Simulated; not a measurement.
A single thermoelectric leg as a cooler, constant properties: one step of the calculation.

One leg between Th and Tc = Th - dT, with R = (l/sg + 2 rc)/A and K = ka A/l. Half of the Joule heat, contacts included, reaches each end.

Task. Resistance, conductance and the largest temperature difference. Z = S^2/(R K); the lowest cold side is Tc,min = (sqrt(1 + 2 Z Th) - 1)/Z, so dT,max = Z Tc,min^2/2.

Parameters, values chosen for the exercise:
- S = 277 uV/K (size of the Seebeck coefficient)
- sg = 560 S/cm (electrical conductivity)
- ka = 0.87 W/(m K) (thermal conductivity)
- l = 1.5 mm (leg length)
- A = 1.1 mm^2 (leg area)
- Th = 310 K (hot-side temperature)
- rc = 1.4e-7 ohm cm^2 (resistivity of each of the two contacts)

Wanted: R; K; Z; Z Th; dT,max.

Result.

R = 24.38 mohm
K = 0.6380 mW/K
Z = 4.934 x 1e-3 1/K
Z Th = 1.529
dT,max = 104.3 K

A small program, about 0.01 s, one thread, Intel Xeon 2.30GHz (shared host): `OMP_NUM_THREADS=1 python calculate.py 2800114 2800115 out.jsonl`

Run time: the run behind this took under 0.01 s of wall time on one thread of Intel Xeon at 2.3 GHz. The machine was shared, so the time is rough.
